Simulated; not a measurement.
Inside a calculation. Method: Pariser-Parr-Pople SCF with singles CI, for the molecule c1ccc2occc2c1 (SMILES; centres numbered as the heavy atoms are written). Computed by a small Python program that keeps every step. Settings: charge = 0, gamma = Ohno, start = huckel, damping = 0, iteration cap = 79, excitations kept = 4. Command: `OMP_NUM_THREADS=1 python calculate.py 31391 31392 out.jsonl` (the two numbers bound the seeds that draw the settings). One thread of a shared host (Intel(R) Xeon(R) Processor @ 2.60GHz), about 0.02 s of CPU time with the checks. Later iterations appear only in the table of the cycle.

## PPP integrals

Centres (angstrom, eV; a flat drawing with bonds scaled to 1.40 angstrom):
```
centre,x,y,core charge z,W,gamma_rr
1C,2.152000,-0.700000,1,11.160000,11.130000
2C,2.152000,0.700000,1,11.160000,11.130000
3C,0.939000,1.400000,1,11.160000,11.130000
4C,-0.273000,0.700000,1,11.160000,11.130000
5O,-1.605000,1.133000,2,33.000000,21.500000
6C,-2.427000,0.000000,1,11.160000,11.130000
7C,-1.605000,-1.133000,1,11.160000,11.130000
8C,-0.273000,-0.700000,1,11.160000,11.130000
9C,0.939000,-1.400000,1,11.160000,11.130000
```

Resonance integrals (eV):
```
i,j,beta
1,2,-2.390000
2,3,-2.390000
3,4,-2.390000
4,5,-2.240000
5,6,-2.240000
6,7,-2.390000
7,8,-2.390000
8,9,-2.390000
9,1,-2.390000
8,4,-2.390000
```

Ohno: gamma = 14.399645/sqrt(R^2 + a^2), a = 2 x 14.399645/(gamma_rr + gamma_ss); H_rr = -W_r - sum_(s != r) z_s gamma_rs; H_rs = beta for bonds.

repulsion gamma_rs (eV):
```
,1C,2C,3C,4C,5O,6C,7C,8C,9C
1C,11.130000,7.553862,5.238761,4.668310,3.370340,2.994014,3.602572,5.239019,7.552439
2C,7.553862,11.130000,7.552439,5.239019,3.707910,2.994014,3.290647,4.668310,5.238761
3C,5.238761,7.552439,11.130000,7.554960,5.321458,3.722468,3.773491,5.239602,4.668463
4C,4.668310,5.239019,7.554960,11.130000,8.698035,5.520570,5.518787,7.553862,5.239602
5O,3.370340,3.707910,5.321458,8.698035,21.500000,8.701751,5.921348,5.921670,3.895068
6C,2.994014,2.994014,3.722468,5.520570,8.701751,11.130000,7.554514,5.520570,3.722468
7C,3.602572,3.290647,3.773491,5.518787,5.921348,7.554514,11.130000,7.552082,5.023351
8C,5.239019,4.668310,5.239602,7.553862,5.921670,5.520570,7.552082,11.130000,7.554960
9C,7.552439,5.238761,4.668463,5.239602,3.895068,3.722468,5.023351,7.554960,11.130000
```

core matrix H (eV):
```
,1C,2C,3C,4C,5O,6C,7C,8C,9C
1C,-54.749657,-2.390000,0.000000,0.000000,0.000000,0.000000,0.000000,0.000000,-2.390000
2C,-2.390000,-55.112873,-2.390000,0.000000,0.000000,0.000000,0.000000,0.000000,0.000000
3C,0.000000,-2.390000,-59.553102,-2.390000,0.000000,0.000000,0.000000,0.000000,0.000000
4C,0.000000,0.000000,-2.390000,-69.851179,-2.240000,0.000000,0.000000,-2.390000,0.000000
5O,0.000000,0.000000,0.000000,-2.240000,-78.537580,-2.240000,0.000000,0.000000,0.000000
6C,0.000000,0.000000,0.000000,0.000000,-2.240000,-60.592118,-2.390000,0.000000,0.000000
7C,0.000000,0.000000,0.000000,0.000000,0.000000,-2.390000,-59.318140,-2.390000,0.000000
8C,0.000000,0.000000,0.000000,-2.390000,0.000000,0.000000,-2.390000,-66.331746,-2.390000
9C,-2.390000,0.000000,0.000000,0.000000,0.000000,0.000000,0.000000,-2.390000,-57.950180
```

## Starting guess

pi electrons, sum of z_r less the charge = 10

Orbitals of the Hueckel matrix of the beta values.

P at the start:
```
,1C,2C,3C,4C,5O,6C,7C,8C,9C
1C,1.057392,0.597655,-0.049978,-0.229129,0.132083,0.112047,-0.166126,-0.074096,0.722100
2C,0.597655,1.057780,0.720944,-0.074614,-0.173505,0.118104,0.124831,-0.227972,-0.050366
3C,-0.049978,0.720944,1.033144,0.559485,-0.091323,-0.149831,0.056258,0.073947,-0.352418
4C,-0.229129,-0.074614,0.559485,1.096113,0.557448,-0.147438,-0.200715,0.491297,0.074335
5O,0.132083,-0.173505,-0.091323,0.557448,1.273144,0.651633,-0.291180,-0.212781,0.063771
6C,0.112047,0.118104,-0.149831,-0.147438,0.651633,1.109902,0.668955,-0.139158,-0.160436
7C,-0.166126,0.124831,0.056258,-0.200715,-0.291180,0.668955,1.243650,0.560507,-0.086880
8C,-0.074096,-0.227972,0.073947,0.491297,-0.212781,-0.139158,0.560507,1.095213,0.554818
9C,0.722100,-0.050366,-0.352418,0.074335,0.063771,-0.160436,-0.086880,0.554818,1.033662
```

## Iteration 1: Fock matrix

F_rr = H_rr + P_rr gamma_rr / 2 + sum_(s != r) P_ss gamma_rs; F_rs = H_rs - P_rs gamma_rs / 2; E = tr P (H + F) / 2 + core repulsion sum_(r<s) z_r z_s gamma_rs.

F (eV):
```
,1C,2C,3C,4C,5O,6C,7C,8C,9C
1C,-4.706715,-4.647301,0.130910,0.534823,-0.222583,-0.167735,0.299240,0.194094,-5.116809
2C,-4.647301,-5.029538,-5.112441,0.195453,0.321670,-0.176803,-0.205387,0.532123,0.131927
3C,0.130910,-5.112441,-5.830768,-4.503443,0.242985,0.278871,-0.106144,-0.193726,0.822625
4C,0.534823,0.195453,-4.503443,-7.714342,-4.664351,0.406971,0.553852,-4.245596,-0.194742
5O,-0.222583,0.321670,0.242985,-4.664351,-14.799649,-5.075175,0.862090,0.630010,-0.124196
6C,-0.167735,-0.176803,0.278871,0.406971,-5.075175,-7.817922,-4.916814,0.384116,0.298610
7C,0.299240,-0.205387,-0.106144,0.553852,0.862090,-4.916814,-5.772259,-4.506498,0.218214
8C,0.194094,0.532123,-0.193726,-4.245596,0.630010,0.384116,-4.506498,-5.198142,-4.485813
9C,-5.116809,0.131927,0.822625,-0.194742,-0.124196,0.298610,0.218214,-4.485813,-4.491977
```

pi energy = -151.094451 eV

## Iteration 1: orbitals and new P

Diagonalise F (the basis is taken as orthonormal) and form P = 2 sum c c over the lowest orbitals.

orbital energies (eV): -19.270382  -13.977543  -12.410508  -10.862289  -9.861041  -1.131850  0.197800  1.759878  4.194623

P after iteration 1:
```
,1C,2C,3C,4C,5O,6C,7C,8C,9C
1C,1.007680,0.601913,-0.017754,-0.268517,0.110725,0.023035,-0.139603,0.006233,0.730005
2C,0.601913,0.994812,0.725664,-0.051374,-0.109266,0.168553,0.025349,-0.259286,0.015013
3C,-0.017754,0.725664,1.049823,0.566753,-0.134614,-0.037341,0.070602,-0.009688,-0.353287
4C,-0.268517,-0.051374,0.566753,1.126463,0.419733,-0.299439,-0.069948,0.562344,0.033092
5O,0.110725,-0.109266,-0.134614,0.419733,1.656051,0.472219,-0.291794,-0.194564,0.071495
6C,0.023035,0.168553,-0.037341,-0.299439,0.472219,1.121726,0.780252,-0.048859,-0.176107
7C,-0.139603,0.025349,0.070602,-0.069948,-0.291794,0.780252,1.058891,0.521822,-0.017000
8C,0.006233,-0.259286,-0.009688,0.562344,-0.194564,-0.048859,0.521822,1.014275,0.551057
9C,0.730005,0.015013,-0.353287,0.033092,0.071495,-0.176107,-0.017000,0.551057,0.970278
```

## Iteration 2: Fock matrix

As before.

F (eV):
```
,1C,2C,3C,4C,5O,6C,7C,8C,9C
1C,-5.472369,-4.663383,0.046505,0.626760,-0.186591,-0.034484,0.251465,-0.016328,-5.146658
2C,-4.663383,-5.333183,-5.130268,0.134575,0.202574,-0.252325,-0.041707,0.605213,-0.039324
3C,0.046505,-5.130268,-5.580179,-4.530896,0.358172,0.069501,-0.133208,0.025380,0.824653
4C,0.626760,0.134575,-4.530896,-6.548719,-4.065426,0.826536,0.193015,-4.513935,-0.086694
5O,-0.186591,0.202574,0.358172,-4.065426,-12.448980,-4.294565,0.863906,0.576071,-0.139239
6C,-0.034484,-0.252325,0.069501,0.826536,-4.294565,-6.606415,-5.337211,0.134864,0.327776
7C,0.251465,-0.041707,-0.133208,0.193015,0.863906,-5.337211,-5.529301,-4.360420,0.042699
8C,-0.016328,0.605213,0.025380,-4.513935,0.576071,0.134864,-4.360420,-5.427756,-4.471606
9C,-5.146658,-0.039324,0.824653,-0.086694,-0.139239,0.327776,0.042699,-4.471606,-5.317267
```

pi energy = -153.033728 eV

## Iteration 2: orbitals and new P

As before.

orbital energies (eV): -16.729499  -13.961788  -12.333459  -10.865998  -9.971930  -0.445834  0.409218  1.802565  3.832554

P after iteration 2:
```
,1C,2C,3C,4C,5O,6C,7C,8C,9C
1C,1.015842,0.600757,-0.015581,-0.273406,0.103708,0.026035,-0.126715,-0.008328,0.732317
2C,0.600757,0.997557,0.727185,-0.033193,-0.099876,0.160815,0.025441,-0.269625,0.001851
3C,-0.015581,0.727185,1.033077,0.568025,-0.131816,-0.040322,0.067572,0.006716,-0.351568
4C,-0.273406,-0.033193,0.568025,1.093941,0.405844,-0.293006,-0.070805,0.579943,0.027589
5O,0.103708,-0.099876,-0.131816,0.405844,1.692347,0.446930,-0.279568,-0.189333,0.063941
6C,0.026035,0.160815,-0.040322,-0.293006,0.446930,1.097975,0.803117,-0.048637,-0.171101
7C,-0.126715,0.025441,0.067572,-0.070805,-0.279568,0.803117,1.060862,0.496594,-0.015909
8C,-0.008328,-0.269625,0.006716,0.579943,-0.189333,-0.048637,0.496594,1.022380,0.552752
9C,0.732317,0.001851,-0.351568,0.027589,0.063941,-0.171101,-0.015909,0.552752,0.986021
```

## Convergence

Stop when output and input P, before any damping, agree to 1e-7.

Course of the cycle:
```
iteration,E (eV),largest |P(out) - P(in)|
1,-151.09445071,3.83e-01
2,-153.03372837,3.63e-02
3,-153.08962456,1.44e-02
4,-153.10025367,7.90e-03
5,-153.10288493,4.32e-03
6,-153.10361673,2.36e-03
7,-153.10383860,1.30e-03
8,-153.10391154,7.26e-04
9,-153.10393739,4.11e-04
10,-153.10394716,2.36e-04
11,-153.10395104,1.41e-04
...,...,...
19,-153.10395380,5.42e-06
20,-153.10395380,3.62e-06
21,-153.10395380,2.42e-06
22,-153.10395380,1.61e-06
23,-153.10395380,1.08e-06
24,-153.10395380,7.18e-07
25,-153.10395380,4.79e-07
26,-153.10395380,3.19e-07
27,-153.10395380,2.13e-07
28,-153.10395380,1.42e-07
29,-153.10395380,9.44e-08
```

Converged in 29 iterations.

## Converged orbitals

Charges are z - P_rr.

orbital energies (eV): -16.606781  -13.911922  -12.323258  -10.841517  -10.024646  -0.402876  0.449607  1.775351  3.850243

coefficients:
```
,MO1,MO2,MO3,MO4,MO5,MO6,MO7,MO8,MO9
1C,0.087087,0.450251,-0.010067,0.515866,0.183176,-0.104009,0.548363,0.193702,0.375336
2C,0.107959,0.415251,-0.316883,0.317919,-0.334884,-0.405645,-0.252956,-0.393264,-0.345086
3C,0.203808,0.320865,-0.400013,-0.191755,-0.421303,0.427276,-0.253751,0.349235,0.335131
4C,0.444494,0.151261,-0.211220,-0.511326,0.083931,0.047559,0.558792,-0.114431,-0.372596
5O,0.682959,-0.421555,-0.256793,0.239520,0.303327,-0.199320,-0.247864,0.183606,0.075251
6C,0.357080,-0.228383,0.320089,0.313294,-0.400004,0.458661,0.168122,-0.462544,0.084502
7C,0.226280,0.038140,0.536023,-0.016745,-0.437393,-0.305334,0.028778,0.553910,-0.259915
8C,0.279850,0.318683,0.404817,-0.385663,0.152221,-0.275992,-0.253281,-0.331348,0.483970
9C,0.134873,0.407585,0.274341,0.173338,0.450848,0.469370,-0.322478,0.092184,-0.417507
```

pi charges: 1C -0.020165, 2C 0.004552, 3C -0.037536, 4C -0.067136, 5O 0.281078, 6C -0.080556, 7C -0.063142, 8C -0.031317, 9C 0.014221

## Singles CI, singlets

Over the 4 single excitations with the smallest orbital gaps: A = (e_a - e_i) delta + 2 (ia|jb) - (ij|ab), with (pq|rs) = sum c_mp c_mq gamma_mn c_nr c_ns. f = 2/3 w |mu|^2 in atomic units, mu = sqrt2 sum c_ia sum_m c_mi c_ma R_m.

singlet CI matrix (eV):
```
,5>6,4>6,5>7,4>7
5>6,5.407927,0.056462,0.001709,0.998029
4>6,0.056462,5.724312,-0.792286,0.068744
5>7,0.001709,-0.792286,5.788168,0.016952
4>7,0.998029,0.068744,0.016952,6.421678
```

singlet excitation energies (eV): 4.795246  4.960735  6.544214  7.041889

oscillator strengths: 0.150993  0.006932  1.452523  1.159558

## Singles CI, triplets

Over the 4 single excitations with the smallest orbital gaps: A = (e_a - e_i) delta - (ij|ab), with (pq|rs) = sum c_mp c_mq gamma_mn c_nr c_ns.

triplet CI matrix (eV):
```
,5>6,4>6,5>7,4>7
5>6,3.609992,0.004340,-0.063728,0.200540
4>6,0.004340,4.497499,0.200540,-0.020933
5>7,-0.063728,0.200540,4.581564,-0.256225
4>7,0.200540,-0.020933,-0.256225,4.589937
```

triplet excitation energies (eV): 3.570223  4.253560  4.528556  4.926654
